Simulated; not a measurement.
Inside a calculation. Model: band-to-band tunnelling and avalanche in a reverse-biased abrupt junction. Computed by a small Python program that keeps every step. Command: `OMP_NUM_THREADS=1 python calculate.py 3002710 3002711 out.jsonl zener walk`. One thread of a shared host (Intel(R) Xeon(R) Processor @ 2.30GHz), about 0.01 s of CPU time with the checks. Intermediate numbers are printed to about 6 digits and carried at full precision; extremes and crossings named in words are read from the listed rows.

Direct Kane tunnelling in the local field (for indirect gaps the mass is an effective fit) and one ionisation coefficient for both carriers. N is the doping of the light side, or N_A N_D/(N_A + N_D) for the symmetric junction; the built-in voltage is taken as E_g/e.

Inputs (values chosen for the exercise, modelled on SiGe):
```
quantity                                               value    unit
band gap at 300 K, E_g                                 0.879      eV
gap narrowing with temperature, -dE_g/dT                0.31   meV/K
reduced tunnelling mass m_r                             0.13     m_0
permittivity eps                                        13.5       -
ionisation prefactor a                               2.7e+06    1/cm
ionisation field at 300 K, b                        1.55e+06    V/cm
relative rise of b with temperature                      7.5  1e-4/K
effective doping N                                   1.5e+17  1/cm^3
reverse bias V_R                                         1.8       V
current density that defines tunnel breakdown, J_0        10  A/cm^2
temperature T                                            200       K
```

Junction: symmetric.

Constants: eps_0 = 8.8541878128e-12 F/m; e = 1.602176634e-19 C; m_0 = 9.1093837015e-31 kg; hbar = 1.054571817e-34 J s.

## Junction at the given bias

E_g(T) = E_g - (T - 300 K)(-dE_g/dT); b(T) = b [1 + (rise)(T - 300 K)]; w = sqrt(2 eps eps_0 (V_R + E_g/e)/(e N)); F_m = 2 (V_R + E_g/e)/w; the field falls linearly from F_m to 0 on both sides.

E_g(T) = 0.91 eV

depletion width w = 164.187 nm

peak field F_m = 0.330110 MV/cm

shortest tunnelling distance E_g/(e F_m) = 27.5665 nm

## Kane coefficients and peak generation rate

Kane: G(F) = A F^2 exp(-B/F), A = e^2 sqrt(m_r)/(18 pi hbar^2 sqrt(E_g)), B = pi sqrt(m_r) E_g^(3/2)/(2 e hbar), SI units; J = e int G dx x V_R/(V_R + E_g/e), the last factor making J vanish at zero bias; int G dx = (w/F_m) int_0^F_m G dF by 64 Gauss-Legendre points.

A = 3.67863e+20 1/(cm s V^2)

B = 17.8105 MV/cm

B/F_m = 53.9533

G(F_m) = 1.48384e+08 1/(cm^3 s)

## Tunnel current and multiplication

Avalanche: I = (w/F_m) int_0^F_m a exp(-b/F) dF by 64 Gauss-Legendre points, M = 1/(1 - I), breakdown at I = 1.

tunnel current density = 4.47883e-18 A/cm^2

ionisation integral I = 0.0946937

The estimate e G(F_m) w (F_m/B) V_R/(V_R + E_g/e), which keeps only the region near the peak, gives 4.81e-18 A/cm^2.

## Which breakdown comes first?

V_Z solves J = J_0 and V_A solves I = 1; the lower one is the breakdown voltage; temperature coefficients by a central difference of +/- 10 K.

tunnel breakdown V_Z = 27.5549 V

avalanche breakdown V_A = 5.80674 V

breakdown voltage = 5.80674 V

dV_Z/dT = -24.9403 mV/K

dV_A/dT = 8.73913 mV/K

Avalanche comes first, at 6.4 E_g/e. V_Z falls on heating because the gap shrinks, and V_A rises because carriers lose more energy to phonons.

## Against the doping

The formulas are those given above.

Breakdown:
```
N (1/cm^3)      V_Z (V)  V_A (V)  F_m at breakdown (MV/cm)      first
3.00e+15    9.94510e+02  83.9836                   0.26129  avalanche
7.50e+15    4.29795e+02  43.3698                   0.29838  avalanche
1.80e+16    1.93045e+02  23.5300                   0.34341  avalanche
4.50e+16    8.35045e+01  12.6746                   0.40482  avalanche
9.00e+16    4.41921e+01   8.0514                   0.46498  avalanche
1.50e+17    2.75549e+01   5.8067                   0.51970  avalanche
3.00e+17    1.43788e+01   3.7647                   0.61315  avalanche
7.50e+17    5.86655e+00   2.1661                   0.78643  avalanche
1.80e+18    2.25721e+00   1.3227                   1.03795  avalanche
```

Avalanche comes first in every row. Across the table V_Z + E_g/e scales as N^-0.90 and V_A as N^-0.65: tunnelling needs a nearly fixed field, while avalanche in a thinner layer needs a higher one. Rows with V_A below about 5 E_g/e understate it, since the local law ignores the distance a carrier needs to reach the ionisation energy.

Checks made by the program: field integral against adaptive quadrature in x (relative difference 5e-10).
